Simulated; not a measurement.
Charge neutrality of a doped semiconductor with incomplete ionisation. From majority density n back to donor depth E_D. Computed by a small Python program. Command: `OMP_NUM_THREADS=1 python calculate.py 3028132 3028133 out.jsonl dopant inv`. One thread of a shared host (Intel(R) Xeon(R) Processor @ 2.30GHz), about 0.05 s of CPU time with the checks.

Energies are counted from the top of the valence band; E_D is measured down from the conduction band and E_A up from the valence band.

Inputs (values chosen for the exercise, modelled on InP): gap at 0 K E_g0 = 1.43 eV; Varshni alpha = 0.000351 eV/K; Varshni beta = 165 K; electron mass m_e = 0.0792 m_0; valleys M_c = 1; hole mass m_h = 0.6 m_0; donor density N_D = 7.9e+13 cm^-3; donor degeneracy g_D = 2; temperature T = 60 K; iteration cap = 60.

Doping: n-type. Statistics of the bands: Boltzmann. Solver: Newton steps on the logarithm. Start of Newton steps: intrinsic level E_i.

Constants: m_0 = 9.1093837015e-31 kg; k_B = 1.380649e-23 J/K; h = 6.62607015e-34 J s; k_B = 8.617333262e-05 eV/K.

Method:
- E_g = E_g0 - alpha T^2/(T + beta).
- N_c = 2 M_c (2 pi m_e k_B T/h^2)^(3/2) and N_v = 2 (2 pi m_h k_B T/h^2)^(3/2), masses in units of m_0.
- n_i = sqrt(N_c N_v) exp(-E_g/(2 k_B T)); E_i = E_g/2 + (k_B T/2) ln(N_v/N_c).
- n = N_c exp((E_F - E_g)/k_B T), p = N_v exp(-E_F/k_B T).
- N_D+ = N_D/(1 + g_D exp((E_F - E_g + E_D)/k_B T)).
- Neutrality: p + N_D+ = n + N_A-; the log ratio is ln[(p + N_D+)/(n + N_A-)].
- Newton steps from the start named, with the slope from a central difference of 1e-6 eV; the function is the log ratio y = ln[(p + N_D+)/(n + N_A-)]; the bracket -0.3 to E_g + 0.3 eV is narrowed by the sign of y at each step, and a step that would leave it is replaced by its midpoint; stop when |log ratio| < 1e-9.

Question. A run gave the result below. Find the donor depth E_D, known to lie between 0.0062 and 0.012 eV.

majority density n = 7.801863e+13 cm^-3

Answer.

Each step takes the trial c = (a f_b - b f_a)/(f_b - f_a), f being the result less the target and a, b, c the logarithms of the listed values; c replaces end b, the old b replaces a if the sign of f changed, and otherwise f_a is halved.

Scan of the range:
```
donor depth E_D (eV)  majority density n (cm^-3)
0.00620                              7.81892e+13
0.00692                              7.80709e+13
0.00773                              7.79176e+13
0.00863                              7.77184e+13
0.00963                              7.74554e+13
0.01070                              7.71169e+13
0.01200                              7.66102e+13
```

False position (Illinois rule, in the logarithm of the input) inside the bracket:
```
step       end a       end b       trial  majority density n (cm^-3)
1     0.00692000  0.00773000  0.00718620                 7.80230e+13
2     0.00773000  0.00718620  0.00720807                 7.80190e+13
3     0.00773000  0.00720807  0.00721155                 7.80183e+13
4     0.00720807  0.00721155  0.00720997                 7.80186e+13
5     0.00721155  0.00720997  0.00720997                 7.80186e+13
6     0.00720997  0.00720997  0.00720997                 7.80186e+13
7     0.00720997  0.00720997  0.00720997                 7.80186e+13
8     0.00720997  0.00720997  0.00720997                 7.80186e+13
9     0.00720997  0.00720997  0.00720997                 7.80186e+13
10    0.00720997  0.00720997  0.00720997                 7.80186e+13
11    0.00720997  0.00720997  0.00720997                 7.80186e+13
12    0.00720997  0.00720997  0.00720997                 7.80186e+13
```

Majority density n falls at every point of a 13-point scan of the range (every second point is shown), so one value fits; it is bracketed by 0.00692 and 0.00773. Answer: donor depth E_D = 0.007210 eV.
